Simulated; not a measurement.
Short-period [001] superlattice in sp3s* tight binding, step by step. Values are carried at full precision from step to step, so a last printed digit may differ when a step is redone from the rounded ones.

sp3s* tight binding, nearest neighbours only: anion (a) at 0, cation (c) at a/4 (1,1,1), orbitals s, px, py, pz, s* on each; k in units of 2 pi/a. With phases e_j = exp(i (pi/2) k.n_j) for n = (1,1,1), (1,-1,-1), (-1,1,-1), (-1,-1,1): g0 = (e1+e2+e3+e4)/4, g1 = (e1+e2-e3-e4)/4, g2 = (e1-e2+e3-e4)/4, g3 = (e1-e2-e3+e4)/4. The diagonal holds the levels Esa, Epa, Exa (s*) and Esc, Epc, Exc. Anion-cation block: <sa|sc> = Vss g0; <sa|xc> = Vsapc g1; <xa|sc> = -Vscpa g1; <xa|xc> = Vxx g0; <xa|yc> = <ya|xc> = Vxy g3, <xa|zc> = <za|xc> = Vxy g2, <ya|zc> = <za|yc> = Vxy g1; <s*a|xc> = Vxapc g1; <xa|s*c> = -Vpaxc g1; y and z take g2 and g3 in place of g1; s-s* and s*-s* vanish.

Values chosen for the exercise (A near a published set for InAs, B for GaAs; the strain from their mismatch of about 7 % is left out; shifted at random, so the results belong to these values and not to a real crystal):
- pA = (-9.539, 0.909, -2.724, 3.713, 7.42, 6.756, -5.606, 1.841, 4.458, 3.038, 5.44, 3.37, 3.904) eV (order Esa, Epa, Esc, Epc, Exa, Exc, Vss, Vxx, Vxy, Vsapc, Vscpa, Vxapc, Vpaxc)
- pB = (-8.358, 1.041, -2.65, 3.674, 8.606, 6.729, -6.452, 1.955, 5.081, 4.475, 5.78, 4.835, 4.804) eV (the same for B)
- dEv = 0.24 eV (valence offset: Ev(B) lies this far below Ev(A))
- n = 2 (monolayers of A)
- m = 1 (monolayers of B)

## Band line-up of the two bulk crystals

Edges on the common scale: Ev, the conduction level at Gamma, the minimum on (kx,0,0) for kx from 0.5 to 1, and the level at X.

Edges (eV):

| crystal | Ev | Gamma | Delta minimum | X |
|---|---|---|---|---|
| A | 0.0000 | 0.4319 | 2.2860 | 2.2860 |
| B | -0.2400 | 1.3105 | 1.7992 | 1.7992 |

For Gamma electrons A is the well, 0.879 eV deep; for X electrons B is, 0.487 eV deep; holes sit in A.

## Shifted levels

Planes alternate anion, cation along [001], a/4 apart; at zero in-plane momentum s, pz, s* form one block. All levels of A are shifted so that its Ev (lower root of [[Epa, Vxx], [Vxx, Epc]]) is 0, and those of B so that its Ev is -dEv. A monolayer is an anion plane and the cation plane above it; an anion between unlike cations takes the mean of the two anion levels; each bond takes the couplings of its cation. Block from an anion to the cation above: U with Vss/2 (s,s), Vsapc/2 (s,z), -Vscpa/2 (z,s), Vxx/2 (z,z), Vxapc/2 (s*,z), -Vpaxc/2 (z,s*); to the cation below: the same with the s-z and s*-z signs reversed. The cell of n + m monolayers is closed with the phase exp(2 pi i q). No spin-orbit coupling. In this block 2 (n + m) levels are filled.

Parameters in the order Esa, Epa, Esc, Epc, Exa, Exc, Vss, Vxx, Vxy, Vsapc, Vscpa, Vxapc, Vpaxc. Find Ev of each set and shift the levels.

Ev before the shift (eV): A -0.0031, B 0.0006

Levels (eV):

| plane | s | p | s* |
|---|---|---|---|
| anion A | -9.5359 | 0.9121 | 7.4231 |
| cation A | -2.7209 | 3.7161 | 6.7591 |
| anion B | -8.5986 | 0.8004 | 8.3654 |
| cation B | -2.8906 | 3.4334 | 6.4884 |
| interface anion | -9.0672 | 0.8563 | 7.8943 |

## The matrix for n = 2, m = 1 at q = 0

Planes in the order a1, c1, a2, c2, ...; the A cations come first.

H (eV):
```
        sa1     za1     *a1     sc1     zc1     *c1     sa2     za2     *a2     sc2     zc2     *c2
sa1  -9.067       0       0  -2.803   1.519       0       0       0       0       0       0       0
za1       0   0.856       0  -2.720   0.920  -1.952       0       0       0       0       0       0
*a1       0       0   7.894       0   1.685       0       0       0       0       0       0       0
sc1  -2.803  -2.720       0  -2.721       0       0  -2.803   2.720       0       0       0       0
zc1   1.519   0.920   1.685       0   3.716       0  -1.519   0.920  -1.685       0       0       0
*c1       0  -1.952       0       0       0   6.759       0   1.952       0       0       0       0
sa2       0       0       0  -2.803  -1.519       0  -9.536       0       0  -2.803   1.519       0
za2       0       0       0   2.720   0.920   1.952       0   0.912       0  -2.720   0.920  -1.952
*a2       0       0       0       0  -1.685       0       0       0   7.423       0   1.685       0
sc2       0       0       0       0       0       0  -2.803  -2.720       0  -2.721       0       0
zc2       0       0       0       0       0       0   1.519   0.920   1.685       0   3.716       0
*c2       0       0       0       0       0       0       0  -1.952       0       0       0   6.759
sa3       0       0       0       0       0       0       0       0       0  -2.803  -1.519       0
za3       0       0       0       0       0       0       0       0       0   2.720   0.920   1.952
*a3       0       0       0       0       0       0       0       0       0       0  -1.685       0
sc3  -3.226   2.890       0       0       0       0       0       0       0       0       0       0
zc3  -2.237   0.978  -2.417       0       0       0       0       0       0       0       0       0
*c3       0   2.402       0       0       0       0       0       0       0       0       0       0

        sa3     za3     *a3     sc3     zc3     *c3
sa1       0       0       0  -3.226  -2.237       0
za1       0       0       0   2.890   0.978   2.402
*a1       0       0       0       0  -2.417       0
sc1       0       0       0       0       0       0
zc1       0       0       0       0       0       0
*c1       0       0       0       0       0       0
sa2       0       0       0       0       0       0
za2       0       0       0       0       0       0
*a2       0       0       0       0       0       0
sc2  -2.803   2.720       0       0       0       0
zc2  -1.519   0.920  -1.685       0       0       0
*c2       0   1.952       0       0       0       0
sa3  -9.067       0       0  -3.226   2.237       0
za3       0   0.856       0  -2.890   0.978  -2.402
*a3       0       0   7.894       0   2.417       0
sc3  -3.226  -2.890       0  -2.891       0       0
zc3   2.237   0.978   2.417       0   3.433       0
*c3       0  -2.402       0       0       0   6.488
```

## Levels of the small cell

Diagonalise (s, pz, s* block of a cell with n = 2, m = 1; px and py are apart). The lowest 6 levels are filled. Give the share of the cation weight of the lowest empty level that lies on the A cations, c1 and c2.

levels (eV): -12.737  -11.292  -11.103  -5.680  -5.603  -0.083  0.693  2.240  2.462  2.702  2.722  4.585  6.689  7.715  8.717  8.976  9.393  10.308

share on A cations = 0.738

The lowest empty level is number 7, at 0.693 eV.

## Checks

- Cell of two equal monolayers against the bulk levels at Gamma and X: they agree to 1e-10 or better.

Computed by a small Python program: `OMP_NUM_THREADS=1 python calculate.py 1480735 1480736 out.jsonl` (the numbers bound the seed that draws the inputs); one thread of a shared host (Intel(R) Xeon(R) Processor @ 2.30GHz), about 0.4 s for the whole set of steps.
